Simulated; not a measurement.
Schottky barriers and band offsets from neutrality levels, step by step. Values are carried at full precision from step to step, so a last printed digit may differ when a step is redone from the rounded ones.

Pinning factor S = 1/(1 + 0.1 (eps - 1)^2); depth of the neutrality level below vacuum PhiN = chi + Eg - EN. Barrier for electrons phi_n = S (WM - PhiN) + (PhiN - chi), for holes phi_p = Eg - phi_n; effective work function PhiN + S (WM - PhiN).

Constants: e^2/(4 pi eps0) = 14.39964547 eV angstrom.

Inputs chosen for the exercise: Eg1 = 3.43 eV (gap of material 1, near GaN); chi1 = 3.21 eV (its electron affinity); eps1 = 5.27 (its optical dielectric constant); EN1 = 2.26 eV (its neutrality level above the valence top); WM = 4.26 eV (work function of a metal); Eg2 = 8.98 eV (gap of material 2, near SiO2); chi2 = 0.91 eV (its electron affinity); eps2 = 2.26 (its optical dielectric constant); EN2 = 4.21 eV (its neutrality level above the valence top); dl = 4.7 angstrom (width of the interface dipole layer); ei = 2 (its dielectric constant).

## Barrier of a metal contact

Compare with the Schottky-Mott value WM - chi (S = 1) and full pinning (S = 0).

S = 0.3542
PhiN = 4.380 eV
phi_n = 1.127 eV
phi_p = 2.303 eV
phi_n for S = 1 and S = 0 (eV): 1.050  1.170

The barrier lies 35 % of the way from the pinned to the Schottky-Mott value.

## Band offsets of two materials

Offset of the conduction edges, dEc = Ec(2) - Ec(1) = (chi1 - PhiN1) - (chi2 - PhiN2) + S (PhiN1 - PhiN2), PhiN = chi + Eg - EN, S = 1/(1 + 0.1 (eps - 1)^2) of the material with the wider gap; dEv = Ev(1) - Ev(2) = Eg2 - Eg1 - dEc.

Compare with the affinity rule (S = 1) and aligned neutrality levels (S = 0).

PhiN1, PhiN2 (eV): 4.380  5.680

S = 0.8630
dEc = 2.478 eV
dEv = 3.072 eV
dEc for S = 1 and S = 0 (eV): 2.300  3.600

As a gate insulator on material 1, material 2 should offer 1 eV at each edge; it does at both (smaller barrier 2.48 eV, for electrons).

## The density of gap states that S implies

S and PhiN are those of material 1, from the metal contact. In the picture of a dipole layer, S = 1/(1 + 4 pi (e^2/4 pi eps0) D dl/ei) with D states per area and energy. The charge in the gap states is D (WM - PhiN) S electrons missing per area, and the dipole step is (1 - S)(WM - PhiN). 1 angstrom^-2 = 1e16 cm^-2.

D = 4.288e+13 1/(cm^2 eV)
electrons missing from the gap states (negative: in excess) = -1.82e+12 cm^-2
dipole step = -0.077 eV

A surface holds about 1e15 atoms per cm^2, so 0.2 % of an electron per atom makes this step.

## Checks

- Offset for S = 1 against the difference of the affinities (eV): both 2.300.

A small program: `OMP_NUM_THREADS=1 python calculate.py 1880436 1880437 out.jsonl`; about 0.01 s, one thread, shared Intel(R) Xeon(R) Processor @ 2.30GHz.
